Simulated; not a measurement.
From one set of inputs to another, one input at a time: hydrogen passivation and dissociation of interface defects with a spread of activation energies. Computed by a small Python program. Command: `OMP_NUM_THREADS=1 python calculate.py 3012920 3012921 out.jsonl passivation ladder`. One thread of a shared host (Intel(R) Xeon(R) Processor @ 2.30GHz), about 0.02 s of CPU time with the checks.

Active defects P react as P + H2 -> HP + H and HP -> P + H; released atomic hydrogen is removed. All defects start active. Activation energies are normally distributed, independently for the two reactions.

The inputs printed are set A. Inputs not listed in the table keep their values of set A, so the rows need not describe a real material.

Inputs (values chosen for the exercise, close to those used for dangling bonds at Si/SiO2):

| quantity | value | unit |
|---|---|---|
| defect density N_0 | 3e+12 | cm^-2 |
| mean passivation energy E_f | 1.62 | eV |
| spread s_f | 0.061 | eV |
| prefactor k_f0 | 5.9e-08 | cm^3/s |
| mean dissociation energy E_d | 2.7 | eV |
| spread s_d | 0.063 | eV |
| prefactor k_d0 | 2.2e+13 | 1/s |
| dissolved hydrogen [H2] | 2.2e+18 | cm^-3 |
| anneal temperature T | 490 | K |
| anneal time t | 9900 | s |

Ambient: hydrogen.

Constants: k_B = 8.617333262e-05 eV/K.

Method. a = k_f0 [H2] exp(-E_f/k_B T), b = k_d0 exp(-E_d/k_B T); the active share of one kind of site is b/(a + b) + (a/(a + b)) exp(-(a + b) t). Full average: z from -5 to 5 in steps of 0.125 with normalised weights exp(-z^2/2), energy = mean + spread x z, over both energies.

Each row keeps all changes above it:

| input moved | from | to | active share | dissociation rate b (1/s) | passivation rate a (1/s) |
|---|---|---|---|---|---|
| set A | - | - | 9.3486e-01 | 3.7344e-15 | 2.8259e-06 |
| spread s_f (eV) | 0.061 | 0.13 | 8.1726e-01 | 3.7344e-15 | 2.8259e-06 |
| mean dissociation energy E_d (eV) | 2.7 | 2.83 | 8.1726e-01 | 1.7184e-16 | 2.8259e-06 |
| spread s_d (eV) | 0.063 | 0.075 | 8.1726e-01 | 1.7184e-16 | 2.8259e-06 |
| mean passivation energy E_f (eV) | 1.62 | 1.42 | 3.0295e-01 | 1.7184e-16 | 3.2226e-04 |
| anneal temperature T (K) | 490 | 950 | 3.0090e-05 | 2.1340e-02 | 3.8031e+03 |
| prefactor k_f0 (cm^3/s) | 5.9e-08 | 5.2e-08 | 3.4136e-05 | 2.1340e-02 | 3.3518e+03 |
| prefactor k_d0 (1/s) | 2.2e+13 | 3.5e+12 | 5.4351e-06 | 3.3950e-03 | 3.3518e+03 |

Where does the difference come from?

Active share goes from 0.935 to 5.44e-6, a factor 5.81e-6 in all. The largest single move comes from anneal temperature T (a factor 9.93e-5). Dissociation rate b goes from 3.73e-15 to 0.00339, a factor 9.09e11 in all. The largest single move comes from anneal temperature T (a factor 1.24e14). Passivation rate a goes from 2.83e-6 to 3350, a factor 1.19e9 in all. The largest single move comes from anneal temperature T (a factor 1.18e7). The single moves hold for this order of the switches; the total does not depend on the order.

Extremes, crossings and ranges named in words are read from the listed rows.
